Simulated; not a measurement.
# A single thermoelectric leg as a cooler, constant properties: two studies

One leg between Th and Tc = Th - dT, with R = (l/sg + 2 rc)/A and K = ka A/l. Half of the Joule heat, contacts included, reaches each end.

Values chosen for this exercise: size of the Seebeck coefficient S = 145 uV/K; electrical conductivity sg = 950 S/cm; thermal conductivity ka = 0.82 W/(m K); leg length l = 2.1 mm; leg area A = 0.7 mm^2; hot-side temperature Th = 310 K; resistivity of each of the two contacts rc = 0 ohm cm^2; temperature difference dT = 44 K.

Each table varies one quantity; the others keep the values above.

## Cooling against current

Qc = S Tc I - I^2 R/2 - K dT, power W = S dT I + I^2 R, COP = Qc/W. Qc is largest at I_q = S Tc/R, and COP at I_c = S dT/(R (Mz - 1)), Mz = sqrt(1 + Z (Th + Tc)/2), where COP = (Tc/dT)(Mz - Th/Tc)/(Mz + 1).

Result of one run:
```
I (A),Qc (mW),W (mW),COP
0.0977,-8.409,0.9248,-9.093
```

What becomes of these results when the current I is changed from 0.0977 to 0.493 A, all else the same?

Result of the changed run:
```
I (A),Qc (mW),W (mW),COP
0.493,3.151,10.82,0.2912
```

The whole series:
```
I (A),Qc (mW),W (mW),COP
0.0977,-8.409,0.9248,-9.093
0.296,-1.993,4.655,-0.4282
0.493,3.151,10.82,0.2912
0.691,7.086,19.49,0.3636
0.889,9.783,30.63,0.3194
1.09,11.26,44.47,0.2531
1.28,11.47,59.91,0.1915
1.48,10.47,78.61,0.1332
1.68,8.207,99.85,0.08219
1.88,4.679,123.6,0.03785
2.08,-0.1126,149.9,-7.515e-4
```

Qc goes from -8.41 through a maximum of 11.5 (at I = 1.28 A among the rows listed) to -0.113 mW, and the COP goes from -9.09 through a maximum of 0.364 (at I = 0.691 A among the rows listed) to -7.52e-4. The exact optima are I_q = 1.22 A and I_c = 0.664 A: Peltier cooling grows as I and Joule heat as I^2. A negative Qc means that the leg heats the cold side.

## Effect of the temperature difference

Same model as above.

Z = S^2/(R K); the lowest cold side is Tc,min = (sqrt(1 + 2 Z Th) - 1)/Z, so dT,max = Z Tc,min^2/2.

Effect of the temperature difference:
```
dT (K),I_c (A),best COP,share of Carnot (%),largest Qc (mW)
5.61,0.079942,7.0981,13.082,29.310
13.3,0.19163,2.6347,11.811,25.670
21,0.30600,1.4412,10.473,22.064
28.7,0.42299,0.88840,9.0640,18.497
36.4,0.54271,0.56969,7.5792,14.970
44.2,0.66688,0.36024,5.9904,11.438
51.9,0.79243,0.21538,4.3310,7.9901
59.6,0.92106,0.10809,2.5728,4.5820
67.3,1.0529,0.025476,0.70643,1.2133
```

What does the comparison show?

The best COP falls from 7.10 to 0.0255, its share of the Carnot value falls from 13.1 to 0.706 %, and the largest Qc falls from 29.3 to 1.21 mW; all vanish at dT,max = 70.1 K.

Numbers from a small program (`OMP_NUM_THREADS=1 python calculate.py 2800007 2800008 out.jsonl`; about 0.01 s on one thread of a shared Intel Xeon 2.30GHz).
